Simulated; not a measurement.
Inside a calculation. Model: transient enhanced diffusion after implantation: plus-n interstitials, dissolving clusters and loss to the surface. Computed by a small Python program that keeps every step. Command: `OMP_NUM_THREADS=1 python calculate.py 3021821 3021822 out.jsonl ted walk`. One thread of a shared host (Intel(R) Xeon(R) Processor @ 2.30GHz), about 0.01 s of CPU time with the checks. Intermediate numbers are printed to about 6 digits and carried at full precision; extremes and crossings named in words are read from the listed rows.

The implant leaves n Q interstitials in clusters at depth R_p. While clusters last they hold the free interstitials at a supersaturation S = C_I/C_I*; interstitials drain to the surface, and the part f_I of the dopant diffusion that uses interstitials speeds up in proportion to S.

Inputs (values chosen for the exercise, modelled on boron in silicon):
```
quantity                                        value      unit
dopant prefactor D0                             0.832    cm^2/s
dopant activation energy E                       3.52        eV
interstitial share f_I of the diffusion          0.95         -
prefactor of D_I C_I*                         1.5e+26  1/(cm s)
activation energy of D_I C_I*                    4.93        eV
prefactor S0 of the supersaturation           9.1e-05         -
energy E_S of the supersaturation                1.65        eV
implant dose Q                                4.2e+14    1/cm^2
interstitials kept per ion n                        1         -
depth of the damage R_p                           5.4        nm
surface recombination length L_s                   27        nm
starting width of the dopant profile sigma_0       18        nm
anneal (peak) temperature T                       825         C
hold time t                                        13         s
```

Anneal: isothermal.

Constants: k_B = 8.617333262e-05 eV/K.

## Rates at the anneal temperature

D* = D0 exp(-E/(k_B T)); D_I C_I* = P0 exp(-E_I/(k_B T)); S = 1 + S0 exp(E_S/(k_B T)); flux to the surface J = D_I C_I* (S - 1)/(R_p + L_s); D/D* = f_I S + (1 - f_I)/S, taking vacancies as depleted to 1/S. 1 nm = 1e-7 cm. Temperatures in kelvin are T(C) + 273.15.

equilibrium diffusivity D* = 5.82994e-17 cm^2/s

D_I C_I* = 3553.61 1/(cm s)

supersaturation S = 3400.73

flux J = 3.72880e+12 1/(cm^2 s)

enhancement D/D* = 3230.69

## Duration and total effect at this temperature

The clusters last tau = n Q/J. If they dissolve fully at this T, the extra budget is (D/D* - 1) D* tau.

duration tau = 112.637 s

extra budget if complete = 2.12083e-11 cm^2

For f_I S well above 1 this is f_I n Q (R_p + L_s) D*/(D_I C_I*) = 2.12e-11 cm^2, which does not depend on S.

## The anneal

Isothermal: T is constant for the time t. Integrate dN/dt = -J while N > 0 from N = n Q, and d(Dt)/dt = D* (D/D*) while N > 0, D* afterwards; sigma^2 = sigma_0^2 + 2 (Dt).

budget (Dt) with the transient = 2.44852e-12 cm^2

budget without it = 7.57893e-16 cm^2

share of interstitials left = 0.884585

final width sigma = 28.5255 nm

width without the transient = 18.0042 nm

88 % of the interstitials remain and will act in later steps. The budget is 3230 times the equilibrium one. Caution: at doses this high heavy ions amorphise the silicon, boron forms immobile clusters with interstitials, and loops may form; each changes the number of interstitials released. Caution: a constant S is a simplification: real clusters ripen, so S falls during the anneal; extrinsic diffusion, dopant clustering and the effect of the surface on the dopant profile are ignored.

## Complete anneals at different temperatures

Each row is isothermal and lasts just tau = n Q/J; total budget D* (D/D*) tau, equilibrium part D* tau; sigma^2 = sigma_0^2 + 2 (Dt).

Removing all clusters:
```
T (C)            S      tau (s)  total budget (cm^2)  equilibrium part (cm^2)  sigma (nm)
700    3.19245e+04  9.66548e+03          1.43785e-10              4.74095e-15     170.532
750    1.22056e+04  1.42926e+03          6.32250e-11              5.45263e-15     113.882
800    5.10429e+03  2.52554e+02          3.00154e-11              6.18993e-15      79.543
850    2.30717e+03  5.20736e+01          1.52288e-11              6.94802e-15      58.050
900    1.11616e+03  1.22838e+01          8.18861e-12              7.72254e-15      44.291
950    5.73244e+02  3.26088e+00          4.63415e-12              8.50955e-15      35.367
1000   3.10446e+02  9.60677e-01          2.74443e-12              9.30556e-15      29.545
1050   1.76294e+02  3.10408e-01          1.69280e-12              1.01075e-14      25.740
1100   1.04496e+02  1.08898e-01          1.08331e-12              1.09126e-14      23.252
```

tau falls by a factor 89000 from the first row to the last, with an activation energy near E_I - E_S = 3.28 eV. The total budget goes from 1.44e-10 to 1.08e-12 cm^2: a hotter anneal gives less diffusion, as D*/(D_I C_I*) falls with an energy E_I - E = 1.41 eV. This is why damage is removed hot and fast.

Checks made by the program: budget against direct integration (relative difference below 1e-10).
